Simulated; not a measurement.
# Inputs raised by 2 %, one at a time

Model: band-to-band tunnelling and avalanche in a reverse-biased abrupt junction. Computed by a small Python program. Command: `OMP_NUM_THREADS=1 python calculate.py 3007237 3007238 out.jsonl zener sens`. One thread of a shared host (Intel(R) Xeon(R) Processor @ 2.30GHz), about 0.03 s of CPU time with the checks.

Direct Kane tunnelling in the local field (for indirect gaps the mass is an effective fit) and one ionisation coefficient for both carriers. N is the doping of the light side, or N_A N_D/(N_A + N_D) for the symmetric junction; the built-in voltage is taken as E_g/e.

Inputs (values chosen for the exercise, modelled on GaAs):

| quantity | value | unit |
|---|---|---|
| band gap at 300 K, E_g | 1.38 | eV |
| gap narrowing with temperature, -dE_g/dT | 0.41 | meV/K |
| reduced tunnelling mass m_r | 0.068 | m_0 |
| permittivity eps | 12.9 | - |
| ionisation prefactor a | 3.2e+06 | 1/cm |
| ionisation field at 300 K, b | 2.09e+06 | V/cm |
| relative rise of b with temperature | 7.7 | 1e-4/K |
| effective doping N | 4.9e+18 | 1/cm^3 |
| reverse bias V_R | 5.5 | V |
| current density that defines tunnel breakdown, J_0 | 1 | A/cm^2 |
| temperature T | 300 | K |

Junction: one-sided.

Constants: eps_0 = 8.8541878128e-12 F/m; e = 1.602176634e-19 C; m_0 = 9.1093837015e-31 kg; hbar = 1.054571817e-34 J s.

Method:
- E_g(T) = E_g - (T - 300 K)(-dE_g/dT); b(T) = b [1 + (rise)(T - 300 K)]; w = sqrt(2 eps eps_0 (V_R + E_g/e)/(e N)); F_m = 2 (V_R + E_g/e)/w; the field falls linearly from F_m to 0 across w.
- Kane: G(F) = A F^2 exp(-B/F), A = e^2 sqrt(m_r)/(18 pi hbar^2 sqrt(E_g)), B = pi sqrt(m_r) E_g^(3/2)/(2 e hbar), SI units; J = e int G dx x V_R/(V_R + E_g/e), the last factor making J vanish at zero bias; int G dx = (w/F_m) int_0^F_m G dF by 64 Gauss-Legendre points.
- Avalanche: I = (w/F_m) int_0^F_m a exp(-b/F) dF by 64 Gauss-Legendre points, M = 1/(1 - I), breakdown at I = 1.
- V_Z solves J = J_0 and V_A solves I = 1; the lower one is the breakdown voltage; temperature coefficients by a central difference of +/- 10 K.

Runs:

| input moved | from | to | tunnel current density (A/cm^2) | tunnel breakdown V_Z (V) | avalanche breakdown V_A (V) | peak field F_m (MV/cm) |
|---|---|---|---|---|---|---|
| base run | - | - | 40746 | 0.50955 | 1.0051 | 3.0753 |
| band gap at 300 K, E_g (eV) | 1.38 | 1.4076 | 31830 | 0.56741 | 0.9775 | 3.0815 |
| reduced tunnelling mass m_r (m_0) | 0.068 | 0.06936 | 37808 | 0.53264 | 1.0051 | 3.0753 |
| permittivity eps | 12.9 | 13.158 | 37067 | 0.53581 | 1.0169 | 3.0450 |
| effective doping N (1/cm^3) | 4.9e+18 | 4.998e+18 | 44755 | 0.48396 | 0.9935 | 3.1059 |
| reverse bias V_R (V) | 5.5 | 5.61 | 44808 | 0.50955 | 1.0051 | 3.0998 |
| ionisation field at 300 K, b (V/cm) | 2090000 | 2131800 | 40746 | 0.50955 | 1.0648 | 3.0753 |
| ionisation prefactor a (1/cm) | 3200000 | 3264000 | 40746 | 0.50955 | 0.9699 | 3.0753 |

Exponents ln(y'/y) / ln(x'/x):

| input | tunnel current density | tunnel breakdown V_Z | avalanche breakdown V_A | peak field F_m |
|---|---|---|---|---|
| band gap at 300 K, E_g | -12.471 | 5.431 | -1.406 | 0.101 |
| reduced tunnelling mass m_r | -3.779 | 2.239 | 0.000 | 0.000 |
| permittivity eps | -4.779 | 2.538 | 0.589 | -0.500 |
| effective doping N | 4.739 | -2.602 | -0.586 | 0.500 |
| reverse bias V_R | 4.799 | 0.000 | 0.000 | 0.400 |
| ionisation field at 300 K, b | 0.000 | 0.000 | 2.915 | 0.000 |
| ionisation prefactor a | 0.000 | 0.000 | -1.801 | 0.000 |

To which inputs is each result most sensitive?

Among the inputs moved here: tunnel current density answers most in size to band gap at 300 K, E_g (exponent -12.471), next to reverse bias V_R (+4.799); its exponent is below 0.0005 for ionisation field at 300 K, b, ionisation prefactor a. Tunnel breakdown V_Z answers most in size to band gap at 300 K, E_g (exponent +5.431), next to effective doping N (-2.602); its exponent is below 0.0005 for reverse bias V_R, ionisation field at 300 K, b, ionisation prefactor a. Avalanche breakdown V_A answers most in size to ionisation field at 300 K, b (exponent +2.915), next to ionisation prefactor a (-1.801); its exponent is below 0.0005 for reduced tunnelling mass m_r, reverse bias V_R. peak field F_m answers most in size to effective doping N (exponent +0.500), and about equally to permittivity eps (-0.500); its exponent is below 0.0005 for reduced tunnelling mass m_r, ionisation field at 300 K, b, ionisation prefactor a. Its exponent +0.500 in effective doping N: the depletion approximation.

Caution (all rows): the bias lies beyond avalanche breakdown (I > 1), so the junction cannot hold it. Caution (all rows): V_A is below about 5 E_g/e, where the local law understates it, since it ignores the distance a carrier needs to reach the ionisation energy.

Extremes, crossings and ranges named in words are read from the listed rows.
